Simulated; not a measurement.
Low-temperature mobility of a two-dimensional electron gas with static screening: one step, computed by a small program. Command: `OMP_NUM_THREADS=1 python calculate.py 3011595 3011596 out.jsonl twodeg walk`. One thread of a shared host (Intel(R) Xeon(R) Processor @ 2.30GHz), about 0.01 s of CPU time with the checks.

One subband is filled, the gas is degenerate and scatters at the Fermi circle; one permittivity serves on both sides of the interface. All formulas are in SI units, masses times m_0. Piezoelectric and polar phonons are left out, and n_s is taken as set by a gate, independent of N_i.

Question. Interface roughness. Form factors with u = q/b: screening G(q) = [1 + 9u/8 + 3u^2/8]/(1 + u)^3, remote charge P(q) = exp(-q d)/(1 + u)^3. Dielectric function eps(q) = 1 + q_TF G(q)/q, with q = 2 k_F sin(theta/2). Roughness: <|U|^2> = (e F)^2 S(q), S = pi Delta^2 Lambda^2/(1 + q^2 Lambda^2/2)^(3/2). 1/tau_t = (m/(pi hbar^3)) int_0^pi (1 - cos theta) <|U|^2>/eps(q)^2 dtheta; the quantum rate 1/tau_q drops the factor (1 - cos theta); 200 Gauss-Legendre points in s with theta = pi s^2, s from 0 to 1; mu = e tau_t/m.

Inputs (values chosen for the exercise, modelled on a GaAs heterojunction):
```
quantity,value,unit
in-plane mass m,0.0674,m_0
permittivity eps,13,-
roughness height Delta,0.65,nm
correlation length Lambda,1.5,nm
remote charge density N_i,7e+11,1/cm^2
distance d of the charges from the interface,6.7,nm
temperature T,60,K
```

Wave function: Fang-Howard. Roughness spectrum: exponential.

k_F = 0.1807555 1/nm

b = 0.3154930 1/nm

q_TF = 0.1959501 1/nm

effective field F = 0.04050525 MV/cm

Constants: m_0 = 9.1093837015e-31 kg; hbar = 1.054571817e-34 J s; e = 1.602176634e-19 C; eps_0 = 8.8541878128e-12 F/m.

Give: tau_t, roughness; tau_q, roughness; roughness mobility; tau_t/tau_q, roughness.

Answer.

tau_t, roughness = 26.53 ps

tau_q, roughness = 34.09 ps

roughness mobility = 6.924e+05 cm^2/(V s)

tau_t/tau_q, roughness = 0.7783

k_F Lambda = 0.27: the roughness is short against the Fermi wavelength and scatters through large angles. Caution: k_B T exceeds a quarter of E_F, so scattering at the Fermi circle alone and zero-temperature screening are rough.
